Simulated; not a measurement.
# Repeaters on a long line

k repeaters of size h (resistance R0/h, input and output capacitance h C0 each) cut the line into k parts: t = k [0.69 (R0/h)(c Lr/k + 2 h C0) + 0.38 r c (Lr/k)^2 + 0.69 r (Lr/k) h C0]. The best size is h = sqrt(R0 c/(r C0)) for any k. Switched capacitance c Lr + 2 k h C0.

Values chosen for this exercise:
- R0 = 17000 ohm (resistance of a unit repeater)
- C0 = 0.036 fF (input capacitance of a unit repeater)
- Lr = 2100 um (length of the long line)

r = 34.2235 ohm/um
c = 0.165956 fF/um

The same in every row: best h = 47.85.

Result of one run:
```
k    t at best h (ps)  t at h/2 (ps)  capacitance at best h (fF)  capacitance at h/2 (fF)
106             350.2          392.9                       713.7                    531.1
```

What becomes of these results when the number of repeaters k is changed from 106 to 1, all else the same?

Result of the changed run:
```
k  t at best h (ps)  t at h/2 (ps)  capacitance at best h (fF)  capacitance at h/2 (fF)
1              9690           9732                       352.0                    350.2
```

The whole series:
```
k    t at best h (ps)  t at h/2 (ps)  capacitance at best h (fF)  capacitance at h/2 (fF)
1                9690           9732                       352.0                    350.2
16              779.2          822.0                       403.6                    376.1
32              495.3          538.0                       458.8                    403.6
53              395.2          437.9                       531.1                    439.8
80              357.4          400.1                       624.1                    486.3
106             350.2          392.9                       713.7                    531.1
149             360.6          403.3                       861.9                    605.2
212             394.8          437.5                        1079                    713.7
318             469.4          512.1                        1444                    896.3
```

The delay goes from 9690 through a minimum of 350 (at k = 106 among the rows listed) to 469 ps; the continuous optimum is k = Lr sqrt(0.38 r c/(1.38 R0 C0)) = 106. At the best row, halving their size costs 12.2 % in delay and saves 25.6 % of the switched capacitance.

A small program, `OMP_NUM_THREADS=1 python calculate.py 2100168 2100169 out.jsonl`; Intel Xeon 2.30GHz, shared host, one thread, about 0.01 s.
